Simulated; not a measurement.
From time to remove the oxide in vacuum back to evaporation coefficient alpha of SiO: silicon, its oxide and volatile SiO: active and passive oxidation, oxide removal in vacuum and hydrogen. Computed by a small Python program. Command: `OMP_NUM_THREADS=1 python calculate.py 3007927 3007928 out.jsonl sioeq inv`. One thread of a shared host (Intel(R) Xeon(R) Processor @ 2.30GHz), about 0.01 s of CPU time with the checks.

Ideal gases, pure solids, standard pressure 1e5 Pa; N_Si = 49.9 atoms/nm^3, N_ox = 22.1 SiO2/nm^3, masses SiO 44.085 u and O2 31.998 u.

Inputs (values chosen for the exercise, modelled on the Si-O-H system): dH of Si + SiO2 -> 2 SiO(g) = 684 kJ/mol; dS of Si + SiO2 -> 2 SiO(g) = 329 J/(mol K); temperature T = 1100 K; oxide thickness d = 1.3 nm.

Constants: R = 8.314462618 J/(mol K); u = 1.6605390666e-27 kg; k_B = 1.380649e-23 J/K.

Method. At the Si/SiO2 contact p_eq(SiO) = 1e5 Pa x exp[-(dH - T dS)/(2 R T)]. Free evaporation: flux = alpha p_eq/sqrt(2 pi M k_B T); two SiO remove one SiO2, so the oxide thins at flux/(2 N_ox).

Task: A run gave the result below. Find the evaporation coefficient alpha of SiO, known to lie between 0.011 and 0.024.

time to remove the oxide in vacuum = 124.7953 s

Result:

Each step takes the trial c = (a f_b - b f_a)/(f_b - f_a), f being the result less the target and a, b, c the logarithms of the listed values; c replaces end b, the old b replaces a if the sign of f changed, and otherwise f_a is halved.

Scan of the range:
```
evaporation coefficient alpha of SiO  time to remove the oxide in vacuum (s)
0.0110                                                               193.887
0.0125                                                               170.620
0.0143                                                               149.143
0.0162                                                               131.651
0.0185                                                               115.284
0.0211                                                               101.078
0.0240                                                                88.865
```

False position (Illinois rule, in the logarithm of the input) inside the bracket:
```
step      end a      end b      trial  time to remove the oxide in vacuum (s)
1     0.0162000  0.0185000  0.0171264                                 124.530
2     0.0162000  0.0171264  0.0170581                                 125.028
3     0.0171264  0.0170581  0.0170900                                 124.795
4     0.0170581  0.0170900  0.0170900                                 124.795
5     0.0170581  0.0170900  0.0170900                                 124.795
6     0.0170900  0.0170900  0.0170900                                 124.795
```

Time to remove the oxide in vacuum falls at every point of a 13-point scan of the range (every second point is shown), so one value fits; it is bracketed by 0.0162 and 0.0185. The scan shows a pure power law with exponent -1.0000, so scaling from any one row also gives the answer directly. Answer: evaporation coefficient alpha of SiO = 0.01709.

Caution: real oxides go by voids that nucleate and spread, which takes longer than uniform thinning.
